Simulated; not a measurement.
Sublimation growth of silicon carbide: vapour species, transport through an inert gas, growth rate and heat balance. Changing the gap L. Computed by a small Python program. Command: `OMP_NUM_THREADS=1 python calculate.py 3120743 3120744 out.jsonl pvt sweep`. One thread of a shared host (Intel(R) Xeon(R) Processor @ 2.30GHz), about 0.01 s of CPU time with the checks.

One-dimensional transport from source to seed; both surfaces are in equilibrium with SiC and carbon. Silicon is in excess in the vapour, so the carbon flux sets the growth. Molar volume of SiC 12.47 cm^3/mol; masses 28.09, 68.18 and 52.11 g/mol for Si, Si2C and SiC2.

Inputs (values chosen for the exercise, of the order of those over SiC in contact with graphite):
```
quantity,value,unit
A(Si),12.79,-
B(Si),27490,K
A(Si2C),14.86,-
B(Si2C),34140,K
A(SiC2),15.04,-
B(SiC2),34030,K
seed temperature T,2250,K
source less seed temperature,140,K
inert gas pressure p,4100,Pa
diffusivity at 273 K and 1e5 Pa,0.13,cm^2/s
temperature exponent of D,1.73,-
sticking coefficient alpha,1,-
boule length,3.4,cm
```

Constants: k_B = 1.380649e-23 J/K; u = 1.6605390666e-27 kg; N_A = 6.02214076e+23 1/mol.

Method:
- log10(p_i/Pa) = A_i - B_i/T.
- D = D0 (T_m/273)^n (1e5/p) at the mean temperature T_m. Flux of species i: J_i = (p_source - p_seed)/(R_d + R_i), R_d = k_B T_m L/D, R_i = 2 sqrt(2 pi m_i k_B T_m)/alpha for the two surfaces. Growth rate = (J_Si2C + 2 J_SiC2) V_m/N_A.
- Excess silicon = (J_Si + 2 J_Si2C + J_SiC2)/(J_Si2C + 2 J_SiC2) - 1.

One run for each value:
```
gap L (cm),growth rate (mm/h),R_d/R_i for SiC2
0.05,0.7015,4.7
0.11,0.3534,10.4
0.23,0.1774,21.7
0.48,0.0871,45.3
1.00,0.0423,94.4
2.20,0.0193,207.8
4.70,0.0091,443.9
10.00,0.0043,944.5
```

Over the rows, growth rate (mm/h) falls from 0.701 to 0.00427 (exponent d ln y / d ln x -0.87 between the first rows and -1.00 between the last); R_d/R_i for SiC2 rises from 4.72 to 944 (exponent d ln y / d ln x about 1.0 throughout). At the high end the exponent of growth rate is -1.00, close to -1: diffusion through the gas.
